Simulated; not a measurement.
Virtual-crystal alloy A(1-x)B(x) in sp3s* tight binding, step by step. Values are carried at full precision from step to step, so a last printed digit may differ when a step is redone from the rounded ones.

Virtual crystal: a(x) = (1 - x) aA + x aB (Vegard); the six levels are averaged linearly; the seven couplings follow Harrison's rule, V(x) a(x)^2 = (1 - x) V_A aA^2 + x V_B aB^2. No spin-orbit coupling and no disorder. Gaps are measured from the top of the valence band at Gamma; the Delta value is the minimum on (kx,0,0) for kx from 0.5 to 1.

Values chosen for the exercise (A near a published set for GaAs, B for InAs; such sets place X and L only to about 0.5 eV; shifted at random, so the results belong to these values and not to a real crystal):
```
symbol  value                                                                                          unit      meaning
aA      5.659                                                                                          angstrom  lattice constant of A
aB      6.06                                                                                           angstrom  of B
pA      (-8.321, 1.043, -2.648, 3.67, 8.622, 6.76, -6.427, 1.95, 5.075, 4.464, 5.776, 4.835, 4.819)    eV        order Esa, Epa, Esc, Epc, Exa, Exc, Vss, Vxx, Vxy, Vsapc, Vscpa, Vxapc, Vpaxc
pB      (-9.571, 0.911, -2.729, 3.734, 7.425, 6.714, -5.594, 1.833, 4.484, 3.031, 5.452, 3.366, 3.91)  eV        the same for B
x       0.36                                                                                                     fraction of B
```

## Parameters of the alloy

Form a(x) and the thirteen parameters.

a(x) = 5.8034 angstrom

parameters (eV): Esa -8.7710, Epa 0.9955, Esc -2.6772, Epc 3.6930, Exa 8.1911, Exc 6.7434, Vss -6.1071, Vxx 1.9062, Vxy 4.8486, Vsapc 3.9064, Vscpa 5.6552, Vxapc 4.2637, Vpaxc 4.4675

Against a plain linear average the 1/a^2 rule changes Vss by +20.0 meV and Vxy by -13.7 meV.

## Levels at Gamma

The parameters stand in the order Esa, Epa, Esc, Epc, Exa, Exc, Vss, Vxx, Vxy, Vsapc, Vscpa, Vxapc, Vpaxc. At k = 0 the s levels are the roots of [[Esa, Vss], [Vss, Esc]] and the p levels those of [[Epa, Vxx], [Vxx, Epc]]; the direct gap runs from the lower p root to the lower of the two upper roots.

s roots (eV): [-12.5490, 1.1009]

p roots (eV): [0.0091, 4.6794]

direct gap = 1.0918 eV

The lowest empty level at Gamma is s-like.

## The Hamiltonian at L

sp3s* tight binding, nearest neighbours only: anion (a) at 0, cation (c) at a/4 (1,1,1), orbitals s, px, py, pz, s* on each; k in units of 2 pi/a. With phases e_j = exp(i (pi/2) k.n_j) for n = (1,1,1), (1,-1,-1), (-1,1,-1), (-1,-1,1): g0 = (e1+e2+e3+e4)/4, g1 = (e1+e2-e3-e4)/4, g2 = (e1-e2+e3-e4)/4, g3 = (e1-e2-e3+e4)/4. The diagonal holds the levels Esa, Epa, Exa (s*) and Esc, Epc, Exc. Anion-cation block: <sa|sc> = Vss g0; <sa|xc> = Vsapc g1; <xa|sc> = -Vscpa g1; <xa|xc> = Vxx g0; <xa|yc> = <ya|xc> = Vxy g3, <xa|zc> = <za|xc> = Vxy g2, <ya|zc> = <za|yc> = Vxy g1; <s*a|xc> = Vxapc g1; <xa|s*c> = -Vpaxc g1; y and z take g2 and g3 in place of g1; s-s* and s*-s* vanish.

k = (1/2,1/2,1/2); parameters in the order Esa, Epa, Esc, Epc, Exa, Exc, Vss, Vxx, Vxy, Vsapc, Vscpa, Vxapc, Vpaxc.

g0, g1, g2, g3: [0.3536-0.3536i, -0.3536+0.3536i, -0.3536+0.3536i, -0.3536+0.3536i]

H (eV):
```
                  sa               xa               ya               za              s*a               sc
sa           -8.7710                0                0                0                0  -2.1592+2.1592i
xa                 0           0.9955                0                0                0   1.9994-1.9994i
ya                 0                0           0.9955                0                0   1.9994-1.9994i
za                 0                0                0           0.9955                0   1.9994-1.9994i
s*a                0                0                0                0           8.1911                0
sc   -2.1592-2.1592i   1.9994+1.9994i   1.9994+1.9994i   1.9994+1.9994i                0          -2.6772
xc   -1.3811-1.3811i   0.6739+0.6739i  -1.7142-1.7142i  -1.7142-1.7142i  -1.5074-1.5074i                0
yc   -1.3811-1.3811i  -1.7142-1.7142i   0.6739+0.6739i  -1.7142-1.7142i  -1.5074-1.5074i                0
zc   -1.3811-1.3811i  -1.7142-1.7142i  -1.7142-1.7142i   0.6739+0.6739i  -1.5074-1.5074i                0
s*c                0   1.5795+1.5795i   1.5795+1.5795i   1.5795+1.5795i                0                0

                  xc               yc               zc             s*c
sa   -1.3811+1.3811i  -1.3811+1.3811i  -1.3811+1.3811i               0
xa    0.6739-0.6739i  -1.7142+1.7142i  -1.7142+1.7142i  1.5795-1.5795i
ya   -1.7142+1.7142i   0.6739-0.6739i  -1.7142+1.7142i  1.5795-1.5795i
za   -1.7142+1.7142i  -1.7142+1.7142i   0.6739-0.6739i  1.5795-1.5795i
s*a  -1.5074+1.5074i  -1.5074+1.5074i  -1.5074+1.5074i               0
sc                 0                0                0               0
xc            3.6930                0                0               0
yc                 0           3.6930                0               0
zc                 0                0           3.6930               0
s*c                0                0                0          6.7434
```

## Levels at L

Diagonalise H; four bands are filled. The top of the valence band is the lower p root at Gamma.

levels (eV): [-10.8500, -6.7058, -1.2925, -1.2925, 1.5374, 3.9457, 5.9810, 5.9810, 8.9502, 11.2974]

gap from the valence top to L = 1.5283 eV

## The three valleys

The same at Gamma, along Delta and at L.

gaps (eV): Gamma 1.0918, Delta 2.0984, L 1.5283

position of the Delta minimum = 1.000 2 pi/a

In this model the alloy is direct, with its lowest valley at Gamma and the next 436 meV above. The bowing from disorder and bond relaxation, left out here, lowers real gaps, by tenths of an eV in badly matched pairs.

## Checks

- Direct gap from the blocks against the full matrix: both 1.09176.

(a small program, `OMP_NUM_THREADS=1 python calculate.py 1450483 1450484 out.jsonl`, Intel(R) Xeon(R) Processor @ 2.30GHz, 1 thread, shared host, about 0.07 s.)
